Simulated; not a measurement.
# Scattering rates of a carrier in a spherical band by Fermi's golden rule, step by step

A worked calculation. Computed by a small Python program that keeps every step. Command: `OMP_NUM_THREADS=1 python calculate.py 3023053 3023054 out.jsonl scatter walk`. One thread of a shared host (Intel(R) Xeon(R) Processor @ 2.30GHz), about 0.01 s of CPU time with the checks. Intermediate numbers are printed to about 7 digits and carried at full precision; extremes and crossings named in words are read from the listed rows.

For isotropic or elastic processes the rate listed is the momentum relaxation rate; for polar optical scattering the out-scattering rate W and the momentum rate W (1 - (k'/k) <cos>) differ. Transfer to upper valleys is left out, so total rates above their minima (about 0.3 eV in GaAs) are too low.

Inputs (values chosen for the exercise, modelled on InSb):

| quantity | value | unit |
|---|---|---|
| effective mass m | 0.0133 | m_0 |
| non-parabolicity alpha | 5.7 | 1/eV |
| static permittivity eps_s | 16.8 | - |
| high-frequency permittivity eps_inf | 15.7 | - |
| density rho | 5780 | kg/m^3 |
| sound velocity v_l | 3670 | m/s |
| acoustic deformation potential D_A | 9.7 | eV |
| optical phonon energy hbar w | 23.9 | meV |
| piezoelectric coupling K | 0.028 | - |
| ionised impurity density N_I | 8.1e+16 | 1/cm^3 |
| temperature T | 250 | K |
| carrier energy E | 47 | meV |

Crystal: polar. Band: Kane. Impurity formula: Brooks-Herring. Further scattering: none.

Constants: m_0 = 9.1093837015e-31 kg; e = 1.602176634e-19 C; hbar = 1.054571817e-34 J s; k_B = 8.617333262e-05 eV/K; eps_0 = 8.8541878128e-12 F/m; k_B = 1.380649e-23 J/K; hbar = 6.582119569e-16 eV s.

## The band at energy E

Kane band: hbar^2 k^2/(2 m) = E (1 + alpha E), speed v = hbar k/(m (1 + 2 alpha E)), states per spin, volume and energy g(E) = m k (1 + 2 alpha E)/(2 pi^2 hbar^2); overlap factors are set to 1. Masses are multiplied by m_0 and all formulas are in SI units.

wave number k = 0.1442301 1/nm

speed v = 817441.4 m/s

g(E) = 1.958662e+18 1/(eV cm^3)

Non-parabolicity raises g(E) by a factor 1.729 and changes the speed by a factor 0.733 against a parabolic band at the same E.

## Phonon occupation and screening length

Phonon occupation N_q = 1/(exp(hbar w/(k_B T)) - 1). Debye screening by free carriers of density N_I: L_s = sqrt(eps_s eps_0 k_B T/(e^2 N_I)).

N_q = 0.4920016

screening length L_s = 15.71404 nm

Above the threshold emission is favoured over absorption by (N_q + 1)/N_q = exp(hbar w/k_B T) = 3.03, apart from the density of final states. Caution: the doping exceeds half the effective density of states of one valley, so Debye screening (where used) and free final states are rough assumptions.

## Acoustic phonons

Acoustic deformation potential (elastic, equipartition, absorption and emission together): 1/tau = 2 pi k_B T D_A^2 g(E)/(hbar rho v_l^2).

acoustic rate = 7.799743e+10 1/s

## Polar optical phonons

Polar optical, unscreened: W = e^2 w (1/eps_inf - 1/eps_s) m (1 + 2 alpha E') ln|(k + k')/(k - k')| / (4 pi eps_0 hbar^2 k), times N_q for absorption (E' = E + hbar w) and N_q + 1 for emission (E' = E - hbar w > 0), with alpha = 0 for a parabolic band; mean cosine of the angle <cos> = (k^2 + k'^2)/(2 k k') - 1/ln|(k + k')/(k - k')|. Momentum rate of a polar process: W (1 - (k'/k) <cos>).

Polar optical processes at E:

| process | W (1/s) | <cos> | momentum rate (1/s) |
|---|---|---|---|
| optical absorption | 4.833607e+11 | 0.5474017 | 1.413712e+11 |
| optical emission | 7.927988e+11 | 0.4586863 | 5.519452e+11 |

The 1/q^2 coupling favours forward scattering: for absorption <cos> = 0.55 and the momentum rate is 0.29 times W.

## Ionised impurities

Singly charged impurities, momentum relaxation: 1/tau = N_I e^4 m (1 + 2 alpha E) Phi/(8 pi (eps_s eps_0)^2 hbar^3 k^3), with alpha = 0 for a parabolic band. Brooks-Herring: Phi = ln(1 + b) - b/(1 + b), b = 4 k^2 L_s^2.

b = 20.54694

ionised-impurity rate = 1.074232e+12 1/s

## All rates at E

Piezoelectric (elastic, unscreened, momentum relaxation): 1/tau = e^2 K^2 k_B T m (1 + 2 alpha E)/(2 pi eps_s eps_0 hbar^3 k), with alpha = 0 for a parabolic band. Rates add: 1/tau_m is the sum, and the mean free path is v tau_m.

Momentum relaxation rates:

| process | rate (1/s) | share (%) |
|---|---|---|
| acoustic | 7.799743e+10 | 4.207614 |
| optical absorption | 1.413712e+11 | 7.626345 |
| optical emission | 5.519452e+11 | 29.77499 |
| piezoelectric | 8.175481e+09 | 0.4410308 |
| ionised impurity | 1.074232e+12 | 57.95002 |

momentum relaxation time tau_m = 539.4555 fs

mean free path = 440.9733 nm

The largest rate is ionised impurity (58 %), then optical emission (30 %).

## Rates against energy

The formulas are those given above.

Momentum relaxation rates (1e12/s) and the total time:

| E (meV) | acoustic | optical absorption | optical emission | piezoelectric | ionised impurity | tau_m (fs) |
|---|---|---|---|---|---|---|
| 2.4 | 0.0105422 | 0.1605575 | 0.0000000 | 0.02706678 | 6.295165 | 154.0042 |
| 6.0 | 0.0175092 | 0.1572682 | 0.0000000 | 0.01762488 | 4.860600 | 197.9022 |
| 12.0 | 0.0267791 | 0.1529723 | 0.0000000 | 0.01304658 | 3.292705 | 286.9026 |
| 22.0 | 0.0409456 | 0.1479696 | 0.0000000 | 0.01032983 | 2.099067 | 435.1020 |
| 26.0 | 0.0466003 | 0.1464765 | 0.2966155 | 0.00975020 | 1.827730 | 429.7059 |
| 36.0 | 0.0611192 | 0.1435859 | 0.5124716 | 0.00879896 | 1.374954 | 475.9797 |
| 53.0 | 0.0876744 | 0.1404571 | 0.5570090 | 0.00793539 | 0.957498 | 571.2414 |
| 84.0 | 0.1435399 | 0.1376707 | 0.5499754 | 0.00721771 | 0.602527 | 693.9961 |
| 140.0 | 0.2709678 | 0.1362654 | 0.5306427 | 0.00672382 | 0.344501 | 775.7344 |
| 240.0 | 0.5859459 | 0.1367439 | 0.5135192 | 0.00643992 | 0.179749 | 703.0379 |

The largest rate is ionised impurity from 2.40 to 84.0, optical emission at 140, acoustic at 240 meV. Crossing hbar w = 23.9 meV opens emission: tau_m goes from 435 to 430 fs between the two rows around it. The impurity rate goes between the last rows as E^-1.21; the acoustic rate follows g(E) and grows by a factor 55.6 over the table (10.0 for a parabolic band). Above 88 meV alpha E exceeds 0.5 and the band model is stretched. At 2.4, 6.0 meV hbar/tau exceeds E/2, so the golden rule loses its meaning there.

Checks made by the program: mean cosine against numerical integration over the angle (relative difference below 1e-10); Brooks-Herring rate against the angular integral of the screened Coulomb matrix element (relative difference below 1e-10).
